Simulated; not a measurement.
Inside a calculation: Schottky barriers and band offsets from neutrality levels. Values are carried at full precision from step to step, so a last printed digit may differ when a step is redone from the rounded ones.

Pinning factor S = 1/(1 + 0.1 (eps - 1)^2); depth of the neutrality level below vacuum PhiN = chi + Eg - EN. Barrier for electrons phi_n = S (WM - PhiN) + (PhiN - chi), for holes phi_p = Eg - phi_n; effective work function PhiN + S (WM - PhiN).

Constants: e^2/(4 pi eps0) = 14.39964547 eV angstrom.

Inputs chosen for the exercise:
```
symbol  value  unit      meaning
Eg1     2.21   eV        gap of material 1, near GaP
chi1    3.88   eV        its electron affinity
eps1    9.04             its optical dielectric constant
EN1     0.81   eV        its neutrality level above the valence top
WM      5.15   eV        work function of a metal
Eg2     5.32   eV        gap of material 2, near Si3N4
chi2    2.06   eV        its electron affinity
eps2    3.77             its optical dielectric constant
EN2     2.4    eV        its neutrality level above the valence top
dl      2.6    angstrom  width of the interface dipole layer
ei      2                its dielectric constant
```

## Barrier of a metal contact

Compare with the Schottky-Mott value WM - chi (S = 1) and full pinning (S = 0).

S = 0.1340
PhiN = 5.280 eV
phi_n = 1.383 eV
phi_p = 0.827 eV
phi_n for S = 1 and S = 0 (eV): 1.270  1.400

The barrier lies 13 % of the way from the pinned to the Schottky-Mott value.

## Band offsets of two materials

Offset of the conduction edges, dEc = Ec(2) - Ec(1) = (chi1 - PhiN1) - (chi2 - PhiN2) + S (PhiN1 - PhiN2), PhiN = chi + Eg - EN, S = 1/(1 + 0.1 (eps - 1)^2) of the material with the wider gap; dEv = Ev(1) - Ev(2) = Eg2 - Eg1 - dEc.

Compare with the affinity rule (S = 1) and aligned neutrality levels (S = 0).

PhiN1, PhiN2 (eV): 5.280  4.980

S = 0.5658
dEc = 1.690 eV
dEv = 1.420 eV
dEc for S = 1 and S = 0 (eV): 1.820  1.520

As a gate insulator on material 1, material 2 should offer 1 eV at each edge; it does at both (smaller barrier 1.42 eV, for holes).

## The density of gap states that S implies

S and PhiN are those of material 1, from the metal contact. In the picture of a dipole layer, S = 1/(1 + 4 pi (e^2/4 pi eps0) D dl/ei) with D states per area and energy. The charge in the gap states is D (WM - PhiN) S electrons missing per area, and the dipole step is (1 - S)(WM - PhiN). 1 angstrom^-2 = 1e16 cm^-2.

D = 2.748e+14 1/(cm^2 eV)
electrons missing from the gap states (negative: in excess) = -4.79e+12 cm^-2
dipole step = -0.113 eV

A surface holds about 1e15 atoms per cm^2, so 0.5 % of an electron per atom makes this step.

## Checks

- Offset for S = 1 against the difference of the affinities (eV): both 1.820.

Computed by a small Python program: `OMP_NUM_THREADS=1 python calculate.py 1850004 1850005 out.jsonl` (the numbers bound the seed that draws the inputs); one thread of a shared host (Intel(R) Xeon(R) Processor @ 2.30GHz), about 0.01 s for the whole set of steps.
